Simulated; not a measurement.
Schottky barriers and band offsets from neutrality levels, step by step. Values are carried at full precision from step to step, so a last printed digit may differ when a step is redone from the rounded ones.

Pinning factor S = 1/(1 + 0.1 (eps - 1)^2); depth of the neutrality level below vacuum PhiN = chi + Eg - EN. Barrier for electrons phi_n = S (WM - PhiN) + (PhiN - chi), for holes phi_p = Eg - phi_n; effective work function PhiN + S (WM - PhiN).

Constants: e^2/(4 pi eps0) = 14.39964547 eV angstrom.

Values chosen for the exercise:

| symbol | value | unit | meaning |
|---|---|---|---|
| Eg1 | 1.13 | eV | gap of material 1, near Si |
| chi1 | 3.99 | eV | its electron affinity |
| eps1 | 12.39 |  | its optical dielectric constant |
| EN1 | 0.3 | eV | its neutrality level above the valence top |
| WM | 4.53 | eV | work function of a metal |
| Eg2 | 3.07 | eV | gap of material 2, near TiO2 |
| chi2 | 3.97 | eV | its electron affinity |
| eps2 | 7.6 |  | its optical dielectric constant |
| EN2 | 2.05 | eV | its neutrality level above the valence top |
| dl | 4.6 | angstrom | width of the interface dipole layer |
| ei | 2 |  | its dielectric constant |

## Barrier of a metal contact

Compare with the Schottky-Mott value WM - chi (S = 1) and full pinning (S = 0).

S = 0.0716
PhiN = 4.820 eV
phi_n = 0.809 eV
phi_p = 0.321 eV
phi_n for S = 1 and S = 0 (eV): 0.540  0.830

The barrier lies 7 % of the way from the pinned to the Schottky-Mott value.

## Band offsets of two materials

Offset of the conduction edges, dEc = Ec(2) - Ec(1) = (chi1 - PhiN1) - (chi2 - PhiN2) + S (PhiN1 - PhiN2), PhiN = chi + Eg - EN, S = 1/(1 + 0.1 (eps - 1)^2) of the material with the wider gap; dEv = Ev(1) - Ev(2) = Eg2 - Eg1 - dEc.

Compare with the affinity rule (S = 1) and aligned neutrality levels (S = 0).

PhiN1, PhiN2 (eV): 4.820  4.990

S = 0.1867
dEc = 0.158 eV
dEv = 1.782 eV
dEc for S = 1 and S = 0 (eV): 0.020  0.190

As a gate insulator on material 1, material 2 should offer 1 eV at each edge; it fails at the conduction edge (smaller barrier 0.16 eV, for electrons).

## The density of gap states that S implies

S and PhiN are those of material 1, from the metal contact. In the picture of a dipole layer, S = 1/(1 + 4 pi (e^2/4 pi eps0) D dl/ei) with D states per area and energy. The charge in the gap states is D (WM - PhiN) S electrons missing per area, and the dipole step is (1 - S)(WM - PhiN). 1 angstrom^-2 = 1e16 cm^-2.

D = 3.117e+14 1/(cm^2 eV)
electrons missing from the gap states (negative: in excess) = -6.47e+12 cm^-2
dipole step = -0.269 eV

A surface holds about 1e15 atoms per cm^2, so 0.6 % of an electron per atom makes this step.

## Checks

- Offset for S = 1 against the difference of the affinities (eV): both 0.020.

A small program; command `OMP_NUM_THREADS=1 python calculate.py 1850394 1850395 out.jsonl`; about 0.01 s on one thread of a shared Intel(R) Xeon(R) Processor @ 2.30GHz.
